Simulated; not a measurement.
Changing the bulk lifetime tau_b without iron: photoconductance decay in a wafer: bulk and surface recombination modes, and iron detection by pair splitting. Computed by a small Python program. Command: `OMP_NUM_THREADS=1 python calculate.py 3111376 3111377 out.jsonl pcd sweep`. One thread of a shared host (Intel(R) Xeon(R) Processor @ 2.30GHz), about 0.04 s of CPU time with the checks.

Both faces of the wafer have the same S; injection is low and all coefficients are constant. x runs from -W/2 to W/2.

Inputs (values chosen for the exercise, modelled on p-type silicon):

| quantity | value | unit |
|---|---|---|
| thickness W | 150 | micrometre |
| diffusivity D | 20.6 | cm^2/s |
| surface recombination velocity S | 150 | cm/s |
| iron density [Fe] | 1.4e+10 | 1/cm^3 |
| electron cross section of Fe_i | 3.4e-15 | cm^2 |
| effective electron cross section of FeB | 5.2e-16 | cm^2 |
| thermal velocity v_th | 1.1e+07 | cm/s |

Method:
- Even modes cos(a x) obey b tan b = S W/(2 D) with b = a W/2, odd modes sin(a x) obey -b cot b = S W/(2 D); each decays at the rate 1/tau_b + D a^2.
- tau_eff is the decay time of the first mode. The surface time is 1/(D a^2) of that mode; shortcuts for it are W/(2 S), W^2/(pi^2 D) and their sum, whose error is sum/surface time - 1.
- Low-injection rates add: 1/tau = 1/tau_eff + v_th sigma [Fe], with sigma of FeB before and of Fe_i after the pairs are split; [Fe] = C (1/tau_after - 1/tau_before), C = 1/(v_th (sigma_i - sigma_FeB)); a 1 % change needs about [Fe] = 0.01 C/tau_eff. The value for FeB is an effective one that includes re-emission from its level.

One run for each value:

| bulk lifetime tau_b without iron (microsecond) | tau_eff (microsecond) | tau_eff/tau_b | drop of the lifetime (%) | [Fe] for a 1 % change at this tau_eff (1/cm^3) |
|---|---|---|---|---|
| 1 | 0.981 | 0.98074 | 0.0435 | 3.2186e+11 |
| 3.2 | 3.011 | 0.94086 | 0.1333 | 1.0484e+11 |
| 10 | 8.358 | 0.83583 | 0.3691 | 3.7766e+10 |
| 32 | 19.650 | 0.61406 | 0.8626 | 1.6064e+10 |
| 100 | 33.737 | 0.33737 | 1.4703 | 9.3564e+09 |
| 320 | 43.925 | 0.13727 | 1.9044 | 7.1863e+09 |
| 1000 | 48.447 | 0.04845 | 2.0956 | 6.5155e+09 |
| 3200 | 50.116 | 0.01566 | 2.1659 | 6.2985e+09 |
| 10000 | 50.656 | 0.00507 | 2.1886 | 6.2314e+09 |

Over the rows, tau_eff (microsecond) rises from 0.981 to 50.7 (exponent d ln y / d ln x 0.96 between the first rows and 0.0094 between the last); tau_eff/tau_b falls from 0.981 to 0.00507 (exponent d ln y / d ln x -0.036 between the first rows and -0.99 between the last); drop of the lifetime (%) rises from 0.0435 to 2.19 (exponent d ln y / d ln x 0.96 between the first rows and 0.0092 between the last). At the low end the exponent of tau_eff is 0.96, close to 1: the bulk sets the decay. At the high end the exponent of tau_eff is 0.01, close to 0: the surfaces set the decay.
